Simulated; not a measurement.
# Interface traps by the conductance method, a continuum of levels: what changes with what

MOS capacitor on an n-type substrate; psi is the band bending, negative in depletion; only majority carriers are counted. The traps exchange electrons with the conduction band; their admittance lies in parallel with Cd, and that pair in series with Cox and Rs. w = 2 pi f.

Parameters, values chosen for the exercise; band and dielectric values close to those of silicon:
```
symbol   value         unit                              meaning
T          200            K                          temperature
eps_r     11.8                             relative permittivity
Nd      2.8e15        cm^-3                        donor density
EOT          3           nm           equivalent oxide thickness
ps      -0.072            V                     band bending psi
sn       3e-17         cm^2  capture cross-section for electrons
vth      1.9e7         cm/s                     thermal velocity
Dit     3.9e12  cm^-2 eV^-1               interface trap density
Rs           0     ohm cm^2         series resistance times area
```

Constants: q = 1.602176634e-19 C, kB = 1.380649e-23 J/K, Vt = kB T/q, eps0 = 8.8541878128e-14 F/cm where lengths are in cm. Results are converted to the units shown.

Each table varies one quantity; the others keep the values above.

## The peak against band bending

Cox = 3.9 eps0/EOT, LD = sqrt(eps0 eps_r Vt/(q Nd)), u = psi/Vt, Cd = (eps0 eps_r/(sqrt(2) LD)) |exp(u) - 1|/sqrt(exp(u) - u - 1); ns = Nd exp(u); tau = 1/(sn vth ns), Cit = q Dit (Dit per eV). With x = w tau: Gp/w = Cit ln(1 + x^2)/(2 x), Cp = Cd + Cit arctan(x)/x. The peak lies at x = 1.9803 with Gp/w = 0.40237 Cit. Dit and sn are taken as constant. The last column is the peak Gm/w reading at that frequency, Z = Rs + 1/(i w Cox) + 1/(Gp + i w Cp); the bridge reads 1/Z = Gm + i w Cm.

Results:
```
ps (V)   tau (s)  peak frequency (Hz)  Cd (nF/cm^2)  Gm/w there (nF/cm^2)
-0.034  4.505e-6              6.996e4         95.21                 127.9
-0.06   2.037e-5              1.548e4         71.31                 131.7
-0.086  9.206e-5                 3424         57.93                 133.9
-0.112  4.161e-4                757.4         49.65                 135.3
-0.138  0.001881                167.5         44.04                 136.3
-0.19    0.03844                8.200         36.83                 137.5
-0.215    0.1640                1.922         34.42                 137.9
-0.241    0.7411               0.4253         32.36                 138.3
```

Estimate the missing row, ps = -0.164 V.

Computed row:
```
ps (V)   tau (s)  peak frequency (Hz)  Cd (nF/cm^2)  Gm/w there (nF/cm^2)
-0.164  0.008503                37.07         39.96                 137.0
```

With this row back in the table: The peak frequency falls from 70000 to 0.425 Hz, a decade for every 39.7 mV of band bending, since ns falls as exp(psi/Vt). A bridge working from 100 Hz to 1 MHz sees the peak in 5 of these 9 rows, a window of 0.159 eV. The height of Gp/w stays at 251 nF/cm^2, while the reading Gm/w rises from 128 to 138 nF/cm^2.

## Admittance against frequency

Same model as above.

Z = Rs + 1/(i w Cox) + 1/(Gp + i w Cp); the bridge reads 1/Z = Gm + i w Cm. Ignoring Rs: Gp/w = w Cox^2 Gm/[Gm^2 + w^2 (Cox - Cm)^2].

Result of one run:
```
f (Hz)       x  Gp/w (nF/cm^2)  Cp (nF/cm^2)  Cm (nF/cm^2)  Gm/w (nF/cm^2)  extracted Gp/w (nF/cm^2)
25000   6.4181          182.17        202.14        189.37          129.46                    182.17
```

What becomes of these results when the signal frequency f is changed from 25000 to 1.1e5 Hz, all else the same?

Result of the changed run:
```
f (Hz)       x  Gp/w (nF/cm^2)  Cp (nF/cm^2)  Cm (nF/cm^2)  Gm/w (nF/cm^2)  extracted Gp/w (nF/cm^2)
1.1e5   28.240          73.933        98.231        94.208          62.544                    73.933
```

The whole series:
```
f (Hz)         x  Gp/w (nF/cm^2)  Cp (nF/cm^2)  Cm (nF/cm^2)  Gm/w (nF/cm^2)  extracted Gp/w (nF/cm^2)
110     0.028240          8.8193        688.94        431.00          3.4513                    8.8193
240     0.061614          19.213        688.32        430.82          7.5232                    19.213
520      0.13350          41.340        685.43        429.97          16.232                    41.340
1100     0.28240          84.886        673.25        426.36          33.720                    84.886
2400     0.61614          163.18        624.27        411.00          68.022                    163.18
5300      1.3606          240.59        494.56        362.78          115.25                    240.59
11000     2.8240          242.78        336.52        283.50          141.59                    242.78
25000     6.4181          182.17        202.14        189.37          129.46                    182.17
53000     13.606          120.01        133.02        128.18          95.596                    120.01
1.1e5     28.240          73.933        98.231        94.208          62.544                    73.933
2.5e5     64.181          40.518        79.399        75.442          35.420                    40.518
```

Gp/w goes from 8.82 through a maximum of 243 (at f = 11000 Hz among the rows listed) to 40.5 nF/cm^2; the exact peak is 251 nF/cm^2 at 7710 Hz. Cp falls from 689 towards Cd = 64.3 nF/cm^2 as the traps cease to follow. Among the rows the measured Gm/w is largest at 11000 Hz.

Numbers from a small program (`OMP_NUM_THREADS=1 python calculate.py 2030004 2030005 out.jsonl`; about 0.01 s on one thread of a shared Intel Xeon 2.30GHz).
